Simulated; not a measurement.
Changing the oxidant fraction y: silicon, its oxide and volatile SiO: active and passive oxidation, oxide removal in vacuum and hydrogen. Computed by a small Python program. Command: `OMP_NUM_THREADS=1 python calculate.py 3023945 3023946 out.jsonl sioeq sweep`. One thread of a shared host (Intel(R) Xeon(R) Processor @ 2.30GHz), about 0.01 s of CPU time with the checks.

Ideal gases, pure solids, standard pressure 1e5 Pa; N_Si = 49.9 atoms/nm^3, N_ox = 22.1 SiO2/nm^3, masses SiO 44.085 u and O2 31.998 u.

Inputs (values chosen for the exercise, modelled on the Si-O-H system): dH of Si + SiO2 -> 2 SiO(g) = 689.6 kJ/mol; dS of Si + SiO2 -> 2 SiO(g) = 334 J/(mol K); temperature T = 1490 K; total pressure p = 5000 Pa; gas diffusivity of the oxidant at 273 K and 1e5 Pa = 0.18 cm^2/s; diffusivity ratio D(SiO)/D(oxidant) = 0.58; boundary layer delta = 0.33 cm.

Ambient: O2 in an inert gas.

Constants: R = 8.314462618 J/(mol K); k_B = 1.380649e-23 J/K.

Method:
- At the Si/SiO2 contact p_eq(SiO) = 1e5 Pa x exp[-(dH - T dS)/(2 R T)].
- Wagner's model: across one boundary layer the oxidant flows in and SiO out, 2 Si + O2 -> 2 SiO, so p_SiO(surface) = 2 p_ox/ratio of diffusivities. Oxide forms when this reaches p_eq: p_c = (1/2) [D(SiO)/D(ox)] p_eq. D = D0 (T/273)^1.75 (1e5/p); etch rate when active = 2 D p_ox/(delta k_B T N_Si). The oxidant pressure at the surface is taken as zero.
- p_ox = y p.

One run for each value; columns: (1) oxidant fraction y (ppm); (2) temperature above which the surface stays bare (K); (3) etch rate at min(p_ox, p_c) (nm/min); (4) p_ox/p_c:
```
(1)        (2)        (3)        (4)
4.70e-05   909  5.841e-05  1.875e-08
1.90e-04   938  2.361e-04  7.580e-08
8.10e-04   969  1.007e-03  3.231e-07
3.40e-03  1003  4.225e-03  1.356e-06
1.40e-02  1039  1.740e-02  5.585e-06
5.80e-02  1077  7.208e-02  2.314e-05
2.40e-01  1118  2.982e-01  9.575e-05
1.00e+00  1163  1.243e+00  3.989e-04
4.20e+00  1212  5.219e+00  1.676e-03
```

What does the table show, and why?

Over the rows, temperature above which the surface stays bare (K) rises from 909 to 1210 (exponent d ln y / d ln x 0.022 between the first rows and 0.029 between the last); etch rate at min(p_ox, p_c) (nm/min) rises from 5.84e-5 to 5.22 (exponent d ln y / d ln x about 1.0 throughout); p_ox/p_c rises from 1.88e-8 to 0.00168 (exponent d ln y / d ln x about 1.0 throughout). The exponent of etch rate at min(p_ox, p_c) stays at 1: supply-limited etching. Each decade of oxidant costs about 61 K in bake temperature on average, more at the hot end.

Extremes, crossings and ranges named in words are read from the listed rows.
